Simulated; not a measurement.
Changing the trap level E_t - E_i: trap-assisted generation and recombination current of an abrupt junction. Computed by a small Python program. Command: `OMP_NUM_THREADS=1 python calculate.py 3000619 3000620 out.jsonl junctionleak sweep`. One thread of a shared host (Intel(R) Xeon(R) Processor @ 2.30GHz), about 0.03 s of CPU time with the checks.

Depletion approximation, flat quasi-Fermi levels across the depleted layer, long neutral regions with minority lifetimes tau_n and tau_p, full ionisation and Boltzmann statistics. Voltages in exponents stand for e V.

Inputs (values chosen for the exercise, with bands and screening modelled on GaAs): gap E_g = 1.45 eV; electron mass m_e = 0.0644 m_0; valleys M_c = 1; hole mass m_h = 0.515 m_0; dielectric constant eps = 12.9; acceptor density N_A = 3.5e+15 cm^-3; donor density N_D = 1.4e+17 cm^-3; capture time tau_n = 2.9e-08 s; capture time tau_p = 2.7e-09 s; electron diffusion coefficient D_n = 94 cm^2/s; hole diffusion coefficient D_p = 3.4 cm^2/s; forward bias V = 0.45 V; reverse bias V_r = 2.4 V; temperature T = 350 K; tunnelling mass m_t = 0.29 m_0.

Field enhancement: Hurkx tunnelling factor.

Constants: k_B = 8.617333262e-05 eV/K; m_0 = 9.1093837015e-31 kg; k_B = 1.380649e-23 J/K; h = 6.62607015e-34 J s; e = 1.602176634e-19 C; eps_0 = 8.8541878128e-12 F/m; hbar = 1.054571817e-34 J s.

Method:
- N_c = 2 M_c (2 pi m_e k_B T/h^2)^(3/2) and N_v = 2 (2 pi m_h k_B T/h^2)^(3/2), masses in units of m_0.
- n_i = sqrt(N_c N_v) exp(-E_g/2 k_B T); V_bi = (k_B T/e) ln(N_A N_D/n_i^2); diffusion saturation current J_d0 = e n_i^2 [sqrt(D_n/tau_n)/N_A + sqrt(D_p/tau_p)/N_D].
- W = sqrt(2 eps eps_0 (V_bi - V)(1/N_A + 1/N_D)/e), x_p = W N_D/(N_A + N_D), x_n = W - x_p, peak field F_m = 2 (V_bi - V)/W; reverse bias means V = -V_r.
- Both capture times are divided by 1 + Gamma, Gamma = 2 sqrt(3 pi) (F/F_G) exp((F/F_G)^2), F_G = sqrt(24 m_t (k_B T)^3)/(e hbar) (the low-field Hurkx form), F being the local field, linear in x from 0 at the edges to F_m.
- Potential from the p edge: phi = (V_bi - V) x^2/(x_p W) on the p side and (V_bi - V)[1 - (W - x)^2/(x_n W)] on the n side; p = N_A exp(-phi/k_B T), n = n_i^2 exp(V/k_B T)/p; U = (n p - n_i^2)/[tau_p (n + n_i exp(dE/k_B T)) + tau_n (p + n_i exp(-dE/k_B T))], dE = E_t - E_i, n1 = n_i exp(dE/k_B T), p1 = n_i exp(-dE/k_B T); J_t = e int U dx by the trapezoid rule on 400 intervals on each side.
- Generation lifetime tau_g = tau_p exp(dE/k_B T) + tau_n exp(-dE/k_B T); textbook estimate e n_i W/tau_g; generation current J_g = -J_t; total = J_g + J_d0 (1 - exp(-V_r/k_B T)).
- Total J = J_t + J_d0 (exp(V/k_B T) - 1); ideality n = (e/k_B T) dV/d ln J, central difference of 1 mV.

One run for each value; columns: (1) trap level E_t - E_i (eV); (2) generation current (A/cm^2); (3) recombination current in the layer (A/cm^2); (4) ideality factor; (5) tau_g (s):
```
(1)           (2)        (3)    (4)        (5)
-0.300  2.922e-12  1.086e-06  1.126  6.056e-04
-0.220  3.864e-11  5.101e-06  1.393  4.268e-05
-0.150  3.701e-10  8.296e-06  1.784  4.191e-06
-0.075  4.161e-09  8.935e-06  1.902  3.488e-07
0.000   4.289e-08  8.993e-06  1.914  3.170e-08
0.075   3.909e-08  8.993e-06  1.913  3.487e-08
0.150   3.730e-09  8.927e-06  1.900  3.904e-07
0.230   2.823e-10  8.098e-06  1.751  5.536e-06
0.300   2.946e-11  4.545e-06  1.347  5.639e-05
```

Over the rows, generation current (A/cm^2) goes from 2.92e-12 through a maximum among these rows, 4.29e-8 at 0, to 2.95e-11; recombination current in the layer (A/cm^2) goes from 1.09e-6 through a maximum among these rows, 8.99e-6 at 0, to 4.55e-6; ideality factor goes from 1.13 through a maximum among these rows, 1.91 at 0, to 1.35. Generation is largest where the two terms of tau_g are equal, at dE = (k_B T/2) ln(tau_n/tau_p) = +0.036 eV, apart from edge effects.

Extremes, crossings and ranges named in words are read from the listed rows.
